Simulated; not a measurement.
Worked calculation: sheet resistance and Hall data of a diffused or implanted layer. Computed by a small Python program that keeps every step. Command: `OMP_NUM_THREADS=1 python calculate.py 3003848 3003849 out.jsonl layer walk`. One thread of a shared host (Intel(R) Xeon(R) Processor @ 2.30GHz), about 0.01 s of CPU time with the checks. Intermediate numbers are printed to about 7 digits and carried at full precision; extremes and crossings named in words are read from the listed rows.

Carriers are taken equal to the net active doping down to the junction (full ionisation, which deep dopants in wide-gap hosts do not reach; no spill-over, no depletion), and the Hall factor is 1.

Inputs (values chosen for the exercise, modelled on nitrogen in 4H-SiC): mu_min = 41.9 cm^2/(V s); mu_max = 941 cm^2/(V s); N_ref = 2.1e+17 1/cm^3; exponent alpha = 0.63; peak concentration N_0 = 4.5e+18 1/cm^3; length scale l = 400 nm; background doping N_B (opposite type) = 1.8e+16 1/cm^3; probe current I = 0.1 mA; magnetic field B = 1 T; projected range R_p = 460 nm.

Profile: buried Gaussian (implant). Activation: complete.

Constants: e = 1.602176634e-19 C.

## Dose and junction depth

N(x) = N_0 exp(-(x - R_p)^2/(2 l^2)) for x > 0, dose N_0 l sqrt(pi/2) erfc(-R_p/(l sqrt 2)), junction x_j = R_p + l sqrt(2 ln(N_0/N_B)); the layer starts at x_0 = max(0, 2 R_p - x_j).

dose = 3.947615e+14 1/cm^2

junction depth x_j = 1789.236 nm

## Profile

Mobility mu = mu_min + (mu_max - mu_min)/(1 + (N_t/N_ref)^alpha), N_t = active doping + N_B; carriers n = active doping - N_B, all dopants active. sigma = e n mu.

Depth, doping, carriers, mobility and conductivity at 2, 10, 20, 35, 50, 65, 80, 90 and 98 % of the layer:
```
x (nm)      N (1/cm^3)    n (1/cm^3)  mu (cm^2/(V s))  sigma (S/cm)
35.785    2.564354e+18  2.546354e+18         195.3489       79.6967
178.924   3.515529e+18  3.497529e+18         171.8145       96.2790
357.847   4.355622e+18  4.337622e+18         157.5811      109.5131
626.232   4.127713e+18  4.109713e+18         161.0222      106.0249
894.618   2.493751e+18  2.475751e+18         197.5843       78.3736
1163.003  9.604631e+17  9.424631e+17         289.1362       43.6593
1431.389  2.358264e+17  2.178264e+17         464.6410       16.2158
1610.312  7.200795e+16  5.400795e+16         608.6526        5.2667
1753.451  2.413491e+16  6.134915e+15         701.2970        0.6893
```

The mobility varies by a factor 4.5 across these points and the conductivity by 159.

## Sheet values

Integrals from x_0 (0 unless stated) to x_j by the midpoint rule on 400 even intervals: 1/R_s = e int n mu dx; sheet density n_s = int n dx; Hall sheet density (int n mu dx)^2/int n mu^2 dx; Hall mobility int n mu^2 dx/int n mu dx. Mean conductivity 1/(R_s x_j); mean mobility 1/(e n_s R_s).

sheet resistance R_s = 86.94510 ohm

sheet density n_s = 3.913406e+14 1/cm^2

mean mobility = 183.4381 cm^2/(V s)

Hall sheet density = 3.634991e+14 1/cm^2

Hall mobility = 197.4882 cm^2/(V s)

mean conductivity 1/(R_s x_j) = 64.28170 S/cm

Carriers amount to 99.1 % of the dose. A Hall measurement weights the mobile tail and reports 92.9 % of n_s.

## What the probes read

Collinear four-point probe on a large thin layer: V = I R_s ln(2)/pi. Van der Pauw on a symmetric sample: R = R_s ln(2)/pi as well. Hall voltage V_H = I B/(e x Hall sheet density); tangent of the Hall angle V_H/(I R_s).

four-point voltage = 1.918318 mV

Hall voltage = 0.1717063 mV

tangent of the Hall angle = 0.01974882

## Shortcuts against the integral

Shortcuts: R_s = 1/(e Q mu) with the dose Q and the mobility at the (active) peak concentration; 1/(e n_s mu) with mu at N_t = n_s/x_j + N_B; 1/(e Q mu_max).

Sheet resistances:
```
method                                   R_s (ohm)  deviation (%)
integral                                   86.9451        0.00000
dose, mobility at the peak                101.6550       16.91861
n_s, mobility at the mean concentration    76.5218      -11.98833
dose, mu_max                               16.8022      -80.67497
```

The closest shortcut is «n_s, mobility at the mean concentration» (-12.0 %). The peak mobility is the lowest in the layer, so with full activation it overestimates R_s.

## Stripping the layer step by step

After removing a depth d the integrals start at d. Differences between neighbouring rows give the local conductivity -d(1/R_s)/dx at the middle of the slice (the last slice uses one more step, not listed).

Differential sheet resistance:
```
removed d (nm)  R_s (ohm)  slice conductivity (S/cm)  sigma at mid-slice (S/cm)
0                  86.945                    86.1746                    86.3878
180               100.499                   103.8981                   104.3506
360               123.759                   111.1020                   111.6674
540               164.464                   105.2986                   105.7726
720               238.949                    88.5060                    88.7478
900               385.820                    65.9124                    65.9182
1080              711.510                    42.9622                    42.8088
1260             1581.923                    23.5019                    23.2605
```

R_s doubles after removing between 540 and 720 nm of a layer 1790 nm deep, so half the current flows above that depth. Where sigma exceeds a tenth of its largest listed value, the slice values agree with it within 2 %.

Checks made by the program: conductance integral against adaptive quadrature (relative difference 1e-06).
